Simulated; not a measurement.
Formation energy of a charged point defect from supercell energies. Changing the temperature T. Computed by a small Python program. Command: `OMP_NUM_THREADS=1 python calculate.py 3010962 3010963 out.jsonl formation sweep`. One thread of a shared host (Intel(R) Xeon(R) Processor @ 2.30GHz), about 0.01 s of CPU time with the checks.

The host is a compound AB. Making the defect adds n_A = -1, n_B = 0 atoms to the cell. All total energies are inputs. E_F is counted from the valence-band maximum (VBM); x = 0 is A-rich and x = 1 B-rich growth.

Inputs (values chosen for the exercise, with gap and screening modelled on InP): gap E_g = 1.34 eV; E_VBM of the host cell = 3.744 eV; potential alignment dV = 0.13 eV; dielectric constant eps = 12.9; cell length L = 9.77 angstrom; mu_A of the pure element = -4.285 eV; formation enthalpy dH of AB = -0.439 eV; growth condition x = 0.52; Fermi level E_F = 0.154 eV; site density N_s = 1.9e+22 cm^-3.

Defect: vacancy of A. Supercell lattice: fcc.

charge states q: [2, 1, 0, -1, -2]

E(defect, q) - E(host), in the order of q (eV): [-3.557, 1.26, 5.951, 10.808, 15.326]

Constants: e^2/(4 pi eps_0) = 14.39964548 eV angstrom; k_B = 8.617333262e-05 eV/K.

Method:
- dmu_A = x dH and dmu_B = (1 - x) dH, so that dmu_A + dmu_B = dH; mu = mu(element) + dmu.
- The reservoir term is sum n_i mu_i.
- Image-charge correction of a point charge in a neutralising background: E_corr = q^2 alpha e^2/(4 pi eps_0) / (2 eps L), alpha = 2.888282 for a fcc array with L the cube root of the volume.
- E_f(q, E_F) = [E(defect, q) - E(host)] - sum n_i mu_i + q (E_VBM + dV + E_F) + E_corr(q).
- E_f(q, E_F) = E_f(q, 0) + q E_F.
- c_q = N_s exp(-E_f(q, E_F)/k_B T), with all degeneracy factors one and no vibrational entropy.

One run for each value:
```
temperature T (K)  total concentration (cm^-3)  mean charge (e)
500                                 5.8987e+15           1.9989
643                                 1.6592e+17           1.9951
786                                 1.3936e+18           1.9871
929                                 6.1197e+18           1.9751
1070                                1.7990e+19           1.9601
1210                                4.1178e+19           1.9428
1360                                8.3249e+19           1.9227
1500                                1.4211e+20           1.9030
```

Over the rows, total concentration (cm^-3) rises from 5.90e15 to 1.42e20 (exponent d ln y / d ln x 13 between the first rows and 5.5 between the last); mean charge (e) falls from 2.00 to 1.90 (exponent d ln y / d ln x -0.0077 between the first rows and -0.11 between the last). A line through ln c against 1/(k_B T) has slope -0.652 eV, minus the formation energy averaged over the charge states present.

Caution (all rows): the largest image-charge correction in these energies, q^2 alpha e^2/(8 pi eps_0 eps L) with alpha = 2.888282, exceeds a quarter of the gap; the point-charge term alone is then a rough estimate, usually too large for a charge that is spread out.

Extremes, crossings and ranges named in words are read from the listed rows.
